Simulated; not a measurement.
Ellingham lines: oxide stability, oxygen pressures, gas ratios and reactions at interfaces: one step, computed by a small program.

dG = dH - T dS with constant dH and dS, pure solids at unit activity unless said otherwise, pressures in bar. The gas reaction is 2 H2 + O2 -> 2 H2O. Melting, changes of phase, lower oxides and carbides, which would bend or add lines, are left out.

Problem. Displacement at an interface. Metal 2 + oxide 1 -> metal 1 + oxide 2 has dG_x = dG_2 - dG_1 per mole of O2 moved. With metal 1 dissolved at activity a the reaction gains n R T ln a; it is at equilibrium for log10 a* = -dG_x/(n R T ln 10). The lines cross at T_x = (dH_2 - dH_1)/(dS_2 - dS_1).

Inputs (values chosen for the exercise, modelled on Ta2O5 (oxide 1) and SiO2 (oxide 2)): dH of oxide 1 = -802.1 kJ/mol O2; dS of oxide 1 = -167 J/(mol K); dH of oxide 2 = -898.5 kJ/mol O2; dS of oxide 2 = -178 J/(mol K); metal atoms per O2 in oxide 1, n = 0.8; activity of metal 1 in an alloy = 0.00043; temperature T = 1325 K.

Reactions per mole of O2: 4/5 Ta + O2 -> oxide 1; Si + O2 -> oxide 2.

dG of oxide 2 = -662.65 kJ/mol O2

dG of oxide 1 = -580.825 kJ/mol O2

Constants: R = 8.314462618 J/(mol K).

Give: dG_x, pure metals; dG_x at the activity a; log10 a*; crossing temperature T_x.

Solution.

dG_x, pure metals = -81.825 kJ/mol O2

dG_x at the activity a = -150.1 kJ/mol O2

log10 a* = 4.032

Crossing temperature T_x: none between 300 and 2500 K

Metal 2 reduces oxide 1 at any activity of metal 1 up to 1, since a* is not below 1: an interlayer of oxide 2 grows. Compounds of the two metals and mixed oxides are left out and can change the verdict.
